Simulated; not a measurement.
Inside a calculation. Model: MOS capacitor with interface traps: C-V stretch-out, conductance peak and subthreshold swing. Computed by a small Python program that keeps every step. Command: `OMP_NUM_THREADS=1 python calculate.py 3011436 3011437 out.jsonl mostraps walk`. One thread of a shared host (Intel(R) Xeon(R) Processor @ 2.30GHz), about 0.01 s of CPU time with the checks. Intermediate numbers are printed to about 5 digits and carried at full precision; extremes and crossings named in words are read from the listed rows.

Energies at the interface are counted from the valence band. psi > 0 means bending towards depletion, so the surface potential is -psi. Boltzmann statistics, full ionisation, no quantum confinement. Traps are neutral when filled up to E_n, with a sharp (zero-temperature) occupation.

Inputs (values chosen for the exercise, modelled on 4H-SiC, with an insulator like Al2O3): gap E_g = 3.28 eV; electron mass m_e = 0.399 m_0; valleys M_c = 3; hole mass m_h = 1.94 m_0; dielectric constant eps_s = 9.72; doping N = 1.6e+16 cm^-3; insulator constant eps_ox = 8.73; insulator thickness t_ox = 3.3 nm; work-function difference phi_ms = 0.77 V; fixed charge N_f = 1.7e+10 cm^-2; trap density D_0 = 2.6e+12 cm^-2 eV^-1; neutrality level E_n = 1.7 eV; capture cross-section sigma = 9e-17 cm^2; band bending towards depletion psi = 0.78 V; temperature T = 350 K; peak density D_1 = 7.6e+12 cm^-2 eV^-1; peak width w = 0.1 eV; peak position E_p = 1.35 eV.

Substrate: n-type. Trap spectrum: flat plus a Gaussian peak.

Constants: m_0 = 9.1093837015e-31 kg; k_B = 1.380649e-23 J/K; h = 6.62607015e-34 J s; k_B = 8.617333262e-05 eV/K; eps_0 = 8.8541878128e-12 F/m; e = 1.602176634e-19 C.

## Substrate and insulator

N_c = 2 M_c (2 pi m_e k_B T/h^2)^(3/2) and N_v = 2 (2 pi m_h k_B T/h^2)^(3/2), masses in units of m_0. n_i = sqrt(N_c N_v) exp(-E_g/2 k_B T); E_F = E_g - k_B T ln(N_c/N); phi_B = (k_B T/e) ln(N/n_i); L_D = sqrt(eps_s eps_0 k_B T/(e^2 N)); C_ox = eps_ox eps_0/t_ox.

k_B T = 0.030161 eV

n_i = 1.0969e-04 cm^-3

bulk E_F = 3.0595 eV

phi_B = 1.4003 V

Debye length L_D = 31.821 nm

C_ox = 2.3423 microF/cm^2

effective density of states of the majority band = 2.3910e+19 cm^-3

## Charges at the given band bending

With u = psi/k_B T and r = (n_i/N)^2: F = sqrt(exp(-u) + u - 1 + r (exp(u) - u - 1)); Q_s = +sign(u) sqrt(2) eps_s eps_0 (k_B T/e) F/L_D; C_s = (eps_s eps_0/(sqrt(2) L_D)) |1 - exp(-u) + r (exp(u) - 1)|/F; at high frequency, below strong inversion, the terms in r are dropped. D(E) = D_0 + D_1 exp(-(E - E_p)^2/2 w^2). E_F at the interface is E_s = E_F - psi; Q_it = -e int from E_n to E_s of D(E) dE; C_it = e D(E_s) (per volt); V_G = phi_ms - psi - (Q_s + Q_it + e N_f)/C_ox.

E_s = 2.2795 eV

Q_s = 0.057520 microC/cm^2

C_s = 0.038355 microF/cm^2

C_s at high frequency = 0.038355 microF/cm^2

D(E_s) = 2.60e+12 cm^-2 eV^-1

Q_it = -0.24149 microC/cm^2

C_it = 0.41657 microF/cm^2

gate voltage V_G = 0.067378 V

The traps hold negative charge because E_s lies above E_n. Caution: traps deeper than about 24 k_B T and minority carriers reach equilibrium slowly or not at all, so the charges here are limits for very slow sweeps.

## Capacitances, high-low extraction and swing

C_LF = [1/C_ox + 1/(C_s + C_it)]^-1; C_HF = [1/C_ox + 1/C_s(HF)]^-1; high-low estimate D = [(1/C_LF - 1/C_ox)^-1 - (1/C_HF - 1/C_ox)^-1]/e; stretch-out |dV_G/d psi| = 1 + (C_s + C_it)/C_ox; swing factor at this bending (the subthreshold swing when psi lies between phi_B and 2 phi_B) S = ln(10) (k_B T/e)(1 + (C_s(HF) + C_it)/C_ox).

C_LF = 0.38094 microF/cm^2

C_HF = 0.037737 microF/cm^2

high-low estimate of D = 2.60e+12 cm^-2 eV^-1

stretch-out = 1.1942

swing factor S = 82.935 mV/decade

The traps add 12.35 mV/decade to the swing, whose thermal limit is 69.4; psi is below phi_B, so S is not yet the subthreshold swing of a transistor.

## Conductance peak

v = sqrt(3 k_B T/m) with the majority mass; surface density n_s = N exp(-psi/k_B T); tau = 1/(sigma v n_s); for a continuum of levels G_p/omega = C_it ln(1 + omega^2 tau^2)/(2 omega tau), which peaks at omega tau = 1.98, the frequency 1.98/(2 pi tau); potential fluctuations are left out.

v = 1.9971e+07 cm/s

n_s = 93889 cm^-3

trap time constant = 5925.7 s

peak frequency = 5.3180e-05 Hz

peak of G_p/omega = 0.16761 microF/cm^2

The peak lies below 100 Hz: these traps are too slow for the usual window and need a higher temperature.

## The C-V curve with and without traps

C/C_ox = 1/(1 + C_ox/(C_s + C_it)) at low frequency; without traps C_it = Q_it = 0; the high-frequency column uses C_s(HF) alone.

Along the curve:
```
psi (V)  E_s (eV)  V_G (V)  V_G, no traps (V)  C_LF/C_ox  C_LF/C_ox, no traps  C_HF/C_ox  D (cm^-2 eV^-1)
-0.0754    3.1349   1.1140            0.85875    0.32782              0.23655    0.23655       2.6000e+12
0.0151     3.0444   0.9913            0.75213    0.21645              0.08959    0.08959       2.6000e+12
0.2400     2.8195   0.7150            0.51585    0.17272              0.03001    0.03001       2.6000e+12
0.4670     2.5925   0.4419            0.28309    0.16618              0.02100    0.02100       2.6000e+12
0.6930     2.3665   0.1713            0.05275    0.16336              0.01712    0.01712       2.6000e+12
0.9200     2.1395  -0.0997           -0.17791    0.16169              0.01481    0.01481       2.6000e+12
1.1500     1.9095  -0.3739           -0.41117    0.16054              0.01322    0.01322       2.6000e+12
1.3700     1.6895  -0.6359           -0.63399    0.16088              0.01210    0.01210       2.6238e+12
1.6000     1.4595  -0.9272           -0.86669    0.32179              0.01119    0.01119       6.7711e+12
```

The same range of bending takes 2.041 V with traps and 1.725 V without: a stretch-out of 18.3 %. The minimum of C_LF/C_ox among these rows rises from 0.011 to 0.161. Fixed charge shifts both curves rigidly by -0.001 V, while the shift from trap charge changes sign where E_s passes E_n. Caution: with a gap of more than 50 k_B T deep traps and minority carriers reach equilibrium slowly or not at all, so this curve is a limit for very slow sweeps.

Checks made by the program: C_s against a finite difference of Q_s (relative difference below 1e-10); C_it against a finite difference of Q_it (relative difference below 1e-10).
